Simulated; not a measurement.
# Changing the oxide density

Model: X-ray photoelectron analysis of a thin oxide on a semiconductor: attenuation lengths, thickness, angle series and band offsets. Computed by a small Python program. Command: `OMP_NUM_THREADS=1 python calculate.py 3114027 3114028 out.jsonl xps sweep`. One thread of a shared host (Intel(R) Xeon(R) Processor @ 2.30GHz), about 0.01 s of CPU time with the checks.

The same element is seen in the oxide and in the substrate, at nearly the same kinetic energy; films are flat and uniform, and the work function is ignored.

Inputs (values chosen for the exercise, modelled on SiO2 on silicon): photon energy = 2000 eV; binding energy of the core level = 99.4 eV; oxide formula mass = 60.08 g/mol; valence electrons per oxide formula = 16; oxide gap = 8.89 eV; substrate density = 2.33 g/cm^3; substrate formula mass = 28.09 g/mol; valence electrons per substrate formula = 4; substrate gap = 1.12 eV; oxide thickness d = 0.83 nm; emission angle from the normal = 60 degrees; attenuation length over inelastic mean free path = 0.92; carbon overlayer = 0.62 nm.

Method:
- TPP-2M: lambda = E/(E_p^2 [b ln(c E) - C/E + D/E^2]) in angstrom, E_p = 28.8 sqrt(N_v rho/M), b = -0.10 + 0.944/sqrt(E_p^2 + E_g^2) + 0.069 rho^0.1, c = 0.191/sqrt(rho), U = N_v rho/M, C = 1.97 - 0.91 U, D = 53.4 - 20.8 U, with E = photon energy less binding energy in eV.
- Attenuation length L = factor x lambda.
- R_0 = (rho_o/M_o) L_o/((rho_s/M_s) L_s); peak ratio R = I_ox/I_sub = R_0 [exp(d/(L_o cos theta)) - 1]; hence d = L_o cos theta ln(1 + R/R_0). A carbon layer weakens both peaks alike, by exp(-d_C/(L_o cos theta)) if its L is taken equal to L_o. This R_0 leaves out intrinsic losses from the substrate peak, so calibrated values can be larger.

One run for each value:
```
oxide density (g/cm^3)  L in the oxide (nm)      R_0  ratio R
1.80                                 4.8249  0.47585  0.19541
1.94                                 4.7354  0.50335  0.21133
2.09                                 4.6505  0.53254  0.22844
2.23                                 4.5793  0.55952  0.24446
2.38                                 4.5100  0.58811  0.26168
2.52                                 4.4504  0.61448  0.27780
2.67                                 4.3910  0.64236  0.29512
2.81                                 4.3389  0.66803  0.31135
```

Over the rows, L in the oxide (nm) falls from 4.82 to 4.34 (exponent d ln y / d ln x -0.25 between the first rows and -0.23 between the last); R_0 rises from 0.476 to 0.668 (exponent d ln y / d ln x about 0.76 throughout); ratio R rises from 0.195 to 0.311 (exponent d ln y / d ln x about 1.0 throughout).

Caution (all rows): beyond about 60 degrees elastic scattering and roughness make a single attenuation length unreliable.

Extremes, crossings and ranges named in words are read from the listed rows.
